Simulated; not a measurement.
Capacitances from the charging energies.

Question. A double dot with total capacitances C1, C2 and mutual capacitance Cm has EC1 = q^2 C2/(C1 C2 - Cm^2), EC2 = q^2 C1/(C1 C2 - Cm^2), ECm = q^2 Cm/(C1 C2 - Cm^2). Find C1, C2 and Cm.

Constants: q = 1.602176634e-19 C. Results are converted to the units shown.

EC1, EC2 and ECm (meV): [8.9852265, 6.9035158, 1.0275354]

Answer. The capacitance matrix is q^2 times the inverse of the energy matrix.

C1 = 18.14 aF
C2 = 23.61 aF
Cm = 2.700 aF

A small program, about 0.01 s, one thread, Intel Xeon 2.30GHz (shared host): `OMP_NUM_THREADS=1 python calculate.py 2470133 2470134 out.jsonl`
